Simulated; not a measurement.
# Ellingham lines: oxide stability, oxygen pressures, gas ratios and reactions at interfaces, step by step

A worked calculation. Computed by a small Python program that keeps every step. Command: `OMP_NUM_THREADS=1 python calculate.py 3005033 3005034 out.jsonl elling walk`. One thread of a shared host (Intel(R) Xeon(R) Processor @ 2.30GHz), about 0.01 s of CPU time with the checks. Intermediate numbers are printed to about 6 digits and carried at full precision; extremes and crossings named in words are read from the listed rows.

dG = dH - T dS with constant dH and dS, pure solids at unit activity unless said otherwise, pressures in bar. The gas reaction is 2 CO + O2 -> 2 CO2. Melting, changes of phase, lower oxides and carbides, which would bend or add lines, are left out.

Inputs (values chosen for the exercise, modelled on WO2 (oxide 1) and Al2O3 (oxide 2)): dH of oxide 1 = -585.2 kJ/mol O2; dS of oxide 1 = -169 J/(mol K); dH of oxide 2 = -1118 kJ/mol O2; dS of oxide 2 = -204 J/(mol K); dH of the gas reaction = -565 kJ/mol O2; dS of the gas reaction = -174 J/(mol K); metal atoms per O2 in oxide 1, n = 1; activity of metal 1 in an alloy = 0.00099; temperature T = 1150 K; gas ratio supplied, reducing over oxidising = 400; dH of 2 C + O2 -> 2 CO = -223 kJ/mol O2; dS of 2 C + O2 -> 2 CO = 175 J/(mol K).

Reactions per mole of O2: W + O2 -> oxide 1; 4/3 Al + O2 -> oxide 2. Gas buffer: CO/CO2.

Constants: R = 8.314462618 J/(mol K).

## Free energies and dissociation pressures

dG = dH - T dS; metal and oxide coexist at log10 p(O2) = dG/(R T ln 10).

dG of oxide 1 = -390.85 kJ/mol O2

dG of oxide 2 = -883.4 kJ/mol O2

log10 p(O2) of oxide 1 = -17.7526

log10 p(O2) of oxide 2 = -40.1245

Oxide 2 lies lower, so its metal takes oxygen from the other oxide.

## Displacement at an interface

Metal 2 + oxide 1 -> metal 1 + oxide 2 has dG_x = dG_2 - dG_1 per mole of O2 moved. With metal 1 dissolved at activity a the reaction gains n R T ln a; it is at equilibrium for log10 a* = -dG_x/(n R T ln 10). The lines cross at T_x = (dH_2 - dH_1)/(dS_2 - dS_1).

dG_x, pure metals = -492.55 kJ/mol O2

dG_x at the activity a = -558.696 kJ/mol O2

log10 a* = 22.3719

Crossing temperature T_x: none between 300 and 2500 K

Metal 2 reduces oxide 1 at any activity of metal 1 up to 1, since a* is not below 1: an interlayer of oxide 2 grows. Compounds of the two metals and mixed oxides are left out and can change the verdict.

## The gas buffer

log10 p(O2) of the gas = dG_gas/(R T ln 10) - 2 log10(ratio); an oxide is in equilibrium with the ratio log10 r* = (dG_gas - dG_oxide)/(2 R T ln 10).

dG of the gas reaction = -364.9 kJ/mol O2

log10 p(O2) of the gas = -21.7781

log10 r* of oxide 1 = 0.589331

log10 r* of oxide 2 = 11.7753

The gas oxidises metal 2 and keeps metal 1 clean: selective oxidation. The window for selective oxidation is 11.19 decades of the ratio wide. Caution: at 1 bar of CO this gas lies below the carbon line and would drop soot, so the ratio cannot be held.

## Temperature at which the supplied gas reduces oxide 1; reduction by carbon

With r* the gas ratio in equilibrium with oxide 1 (a higher ratio reduces it), r* = ratio at T_r = (dH_gas - dH_1)/(dS_gas - dS_1 + 2 R ln ratio), given only if between 300 and 2500 K. Carbon reduces oxide 1 at 1 bar of CO above T_C = (dH_C - dH_1)/(dS_C - dS_1); log10 p(CO) at T = (dG_1 - dG_C)/(2 R T ln 10).

T_r: none between 300 and 2500 K

T_C = 1052.91 K

log10 p(CO) = 0.758523

The CO line falls with T because the reaction makes gas, while oxide lines rise, so they cross. Pumping CO down to 1e-6 bar lowers T_C to 631 K, where kinetics, not equilibrium, decide.

## The diagram

dG = dH - T dS for each reaction; the gas line is dG_gas - 2 R T ln(ratio), that is R T ln p(O2) of the supplied gas; the ratio in equilibrium with an oxide is log10 r* = (dG_gas - dG_oxide)/(2 R T ln 10).

Lines (kJ/mol O2):
```
T (K)  oxide 1  oxide 2  supplied gas  log10 r* 1  log10 r* 2
500    -500.70  -1016.0      -527.816     1.18570     28.1017
650    -475.35   -985.4      -516.661     0.94221     21.4359
800    -450.00   -954.8      -505.505     0.79003     17.2697
950    -424.65   -924.2      -494.350     0.68591     14.4192
1100   -399.30   -893.6      -483.195     0.61018     12.3461
1250   -373.95   -863.0      -472.040     0.55263     10.7706
1400   -348.60   -832.4      -460.884     0.50741      9.5326
1600   -314.80   -791.6      -446.011     0.46031      8.2431
```

Oxide 1 is reduced in the supplied gas at all these T. Oxide 2 is stable in the supplied gas at all these T. The gap of log10 r* between the oxides goes from 26.9 to 7.8 decades: it is the difference in dG over 2 R T ln 10. Caution: where the gas line lies below dH_C - T dS_C, the line of 2 C + O2 -> 2 CO, as it does in the colder rows at least, a gas at 1 bar of CO would drop soot.

Checks made by the program: the equilibrium ratio against the equilibrium constant of the reduction (relative difference below 1e-10).
